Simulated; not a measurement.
# Interface traps by the conductance method, one level, step by step

A small program, about 0.01 s, one thread, Intel Xeon 2.30GHz (shared host): `OMP_NUM_THREADS=1 python calculate.py 2030073 2030074 out.jsonl` Printed values are rounded.

MOS capacitor on an n-type substrate; psi is the band bending, negative in depletion; only majority carriers are counted. The traps exchange electrons with the conduction band; their admittance lies in parallel with Cd, and that pair in series with Cox and Rs. w = 2 pi f.

Values chosen for this exercise; band and dielectric values those of a made-up semiconductor:
```
symbol,value,unit,meaning
T,200,K,temperature
eps_r,8.75,,relative permittivity
Nd,5.8e16,cm^-3,donor density
EOT,5.9,nm,equivalent oxide thickness
ps,-0.144,V,band bending psi
sn,1.1e-16,cm^2,capture cross-section for electrons
vth,1.7e7,cm/s,thermal velocity
Nt,2.6e10,cm^-2,density of the level
Rs,0.013,ohm cm^2,series resistance times area
ft,0.35,,occupation of the level at this bias
f,64000,Hz,signal frequency
```

Constants: q = 1.602176634e-19 C, kB = 1.380649e-23 J/K, Vt = kB T/q, eps0 = 8.8541878128e-14 F/cm where lengths are in cm. Results are converted to the units shown.

## Capacitances and time constant

Cox = 3.9 eps0/EOT, LD = sqrt(eps0 eps_r Vt/(q Nd)), u = psi/Vt, Cd = (eps0 eps_r/(sqrt(2) LD)) |exp(u) - 1|/sqrt(exp(u) - u - 1); ns = Nd exp(u); tau = ft/(sn vth ns), Cit = q Nt ft (1 - ft)/Vt.

Cox = 585.277 nF/cm^2
Cd = 168.470 nF/cm^2
ns = 1.36392e13 cm^-3
tau = 1.37227e-5 s
Cit = 54.9873 nF/cm^2

## Parallel conductance and capacitance

With x = w tau: Gp/w = Cit x/(1 + x^2), Cp = Cd + Cit/(1 + x^2).

x = 5.51821
Gp/w = 9.64785 nF/cm^2
Cp = 170.219 nF/cm^2

The peak of Gp/w lies at x = 1 with the height 0.5 Cit; this frequency gives 0.175 Cit.

## What the bridge reads

Z = Rs + 1/(i w Cox) + 1/(Gp + i w Cp); the bridge reads 1/Z = Gm + i w Cm.

Cm = 131.933 nF/cm^2
Gm/w = 5.88002 nF/cm^2

## Extraction from the readings

Ignoring Rs: Gp/w = w Cox^2 Gm/[Gm^2 + w^2 (Cox - Cm)^2].

extracted Gp/w = 9.79881 nF/cm^2

The uncorrected series resistance makes this 1.6 % above the true Gp/w.

Run time: the run behind this took under 0.01 s of wall time on one thread of Intel Xeon at 2.3 GHz. The machine was shared, so the time is rough.
